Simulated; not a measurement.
Inside a calculation. Model: charge stability of a double quantum dot, constant-interaction model with a charge sensor.

Numbers from a small program (`OMP_NUM_THREADS=1 python calculate.py 2470023 2470024 out.jsonl`; about 0.01 s on one thread of a shared Intel Xeon 2.30GHz). Printed values are rounded.

Capacitance matrix C = [[C1, -Cm], [-Cm, C2]], C1 = G1 + X1 + Cm + L1, C2 = G2 + X2 + Cm + L2. Gate charges n1 = (G1 V1 + X1 V2)/q, n2 = (X2 V1 + G2 V2)/q. The state (N1, N2) has U = (1/2) d^T E d with d = (N1 - n1, N2 - n2) and E = q^2 C^(-1). Leads at 0 V; no tunnel coupling, spin or level spacing. The sensor reads s1 <N1> + s2 <N2>.

Values chosen for this exercise: gate 1 to dot 1 G1 = 2.9 aF; gate 2 to dot 2 G2 = 3.4 aF; gate 2 to dot 1 X1 = 0.37 aF; gate 1 to dot 2 X2 = 0.14 aF; between the dots Cm = 3.6 aF; dot 1 to leads and ground L1 = 16 aF; dot 2 to leads and ground L2 = 16 aF; sensor weight of dot 1 s1 = 0.92; sensor weight of dot 2 s2 = 0.35; temperature T = 2.8 K; voltage of gate 1 V1 = 85.9 mV; voltage of gate 2 V2 = 48.4 mV.

Constants: q = 1.602176634e-19 C, kB = 1.380649e-23 J/K, Vt = kB T/q. Results are converted to the units shown.

## Charging energies and lever arms

E = q^2 C^(-1) holds EC1, EC2 on the diagonal and ECm off it; the lever arms are A = C^(-1) [[G1, X1], [X2, G2]] (row: dot, column: gate).

C (aF):

|  | 1 | 2 |
|---|---|---|
| 1 | 22.87 | -3.6 |
| 2 | -3.6 | 23.14 |

E (meV):

|  | 1 | 2 |
|---|---|---|
| 1 | 7.181450 | 1.117252 |
| 2 | 1.117252 | 7.097657 |

lever arms (eV/V):

|  | 1 | 2 |
|---|---|---|
| 1 | 0.1309632 | 0.0402939 |
| 2 | 0.0264247 | 0.1532004 |

gate charges: n1 1.666595, n2 1.102163

ECm is 15.6 % of the geometric mean of EC1 and EC2.

## Energies and occupation of the charge states

U for N1, N2 = 0, 1, 2; p is proportional to exp(-U/kB T), normalised over these nine states.

| state | U (meV) | p |
|---|---|---|
| (0,0) | 16.33661 | 0.0000000 |
| (0,1) | 10.20065 | 0.0000000 |
| (0,2) | 11.16235 | 0.0000000 |
| (1,0) | 6.72737 | 0.0000000 |
| (1,1) | 1.70866 | 0.0043575 |
| (1,2) | 3.78762 | 0.0000008 |
| (2,0) | 4.29957 | 0.0000001 |
| (2,1) | 0.39813 | 0.9956398 |
| (2,2) | 3.59433 | 0.0000018 |

mean charges: <N1> 1.995642, <N2> 1.000002
sensor signal = 2.185991

The ground state is (2,1), 1.31 meV (5.43 kB T) below (1,1).

## Triple points

The states (0,0), (1,0), (0,1) meet where E n = (EC1/2, EC2/2), and (1,1), (1,0), (0,1) where E n = (EC1/2 + ECm, EC2/2 + ECm); the gate voltages follow from n.

gate charges:

|  | n1 | n2 |
|---|---|---|
| electron point | 0.4328119 | 0.4318705 |
| hole point | 0.5671881 | 0.5681295 |

gate voltages (mV):

|  | V1 | V2 |
|---|---|---|
| electron point | 21.42783 | 19.46864 |
| hole point | 28.06744 | 25.61616 |

distance between the points = 9.048560 mV

The line between the two points is the (1,0)-(0,1) transition, where an electron moves from dot to dot.
